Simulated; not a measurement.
# From one set of inputs to another, one input at a time

Model: hydrogen passivation and dissociation of interface defects with a spread of activation energies. Computed by a small Python program. Command: `OMP_NUM_THREADS=1 python calculate.py 3015595 3015596 out.jsonl passivation ladder`. One thread of a shared host (Intel(R) Xeon(R) Processor @ 2.30GHz), about 0.02 s of CPU time with the checks.

Active defects P react as P + H2 -> HP + H and HP -> P + H; released atomic hydrogen is removed. All defects start active. Activation energies are normally distributed, independently for the two reactions.

The inputs printed are set A. Inputs not listed in the table keep their values of set A, so the rows need not describe a real material.

Inputs (values chosen for the exercise, close to those used for dangling bonds at Si/SiO2):
```
quantity                        value    unit
defect density N_0            1.9e+12   cm^-2
mean passivation energy E_f      1.59      eV
spread s_f                      0.068      eV
prefactor k_f0                  8e-09  cm^3/s
mean dissociation energy E_d     2.93      eV
spread s_d                        0.1      eV
prefactor k_d0                6.4e+12     1/s
dissolved hydrogen [H2]       7.4e+16   cm^-3
anneal temperature T              620       K
anneal time t                      40       s
```

Ambient: hydrogen.

Constants: k_B = 8.617333262e-05 eV/K.

Method. a = k_f0 [H2] exp(-E_f/k_B T), b = k_d0 exp(-E_d/k_B T); the active share of one kind of site is b/(a + b) + (a/(a + b)) exp(-(a + b) t). Full average: z from -5 to 5 in steps of 0.125 with normalised weights exp(-z^2/2), energy = mean + spread x z, over both energies.

Each row keeps all changes above it:
```
input moved                           from       to  active share  active share, single energy  passivation rate a (1/s)
set A                                    -        -       0.99376                      0.99719                7.0425e-05
prefactor k_d0 (1/s)               6.4e+12  4.8e+13       0.99376                      0.99719                7.0425e-05
prefactor k_f0 (cm^3/s)              8e-09  4.7e-08       0.96563                      0.98359                4.1375e-04
anneal time t (s)                       40      890       0.61682                      0.69195                4.1375e-04
anneal temperature T (K)               620      550       0.97831                      0.99169                9.3711e-06
spread s_f (eV)                      0.068    0.071       0.97659                      0.99169                9.3711e-06
mean dissociation energy E_d (eV)     2.93     2.69       0.97659                      0.99169                9.3711e-06
spread s_d (eV)                        0.1    0.084       0.97659                      0.99169                9.3711e-06
```

Where does the difference come from?

Active share goes from 0.994 to 0.977, a factor 0.9827 in all. The largest single move comes from anneal temperature T (a factor 1.59), but it runs against the net change; the largest move in the direction of the net change is anneal time t (a factor 0.639). Active share, single energy goes from 0.997 to 0.992, a factor 0.9945 in all. The largest single move comes from anneal temperature T (a factor 1.43), but it runs against the net change; the largest move in the direction of the net change is anneal time t (a factor 0.704). Passivation rate a goes from 7.04e-5 to 9.37e-6, a factor 0.133 in all. The largest single move comes from anneal temperature T (a factor 0.0226), and prefactor k_f0 works against it (a factor 5.88). The single moves hold for this order of the switches; the total does not depend on the order.

Extremes, crossings and ranges named in words are read from the listed rows.
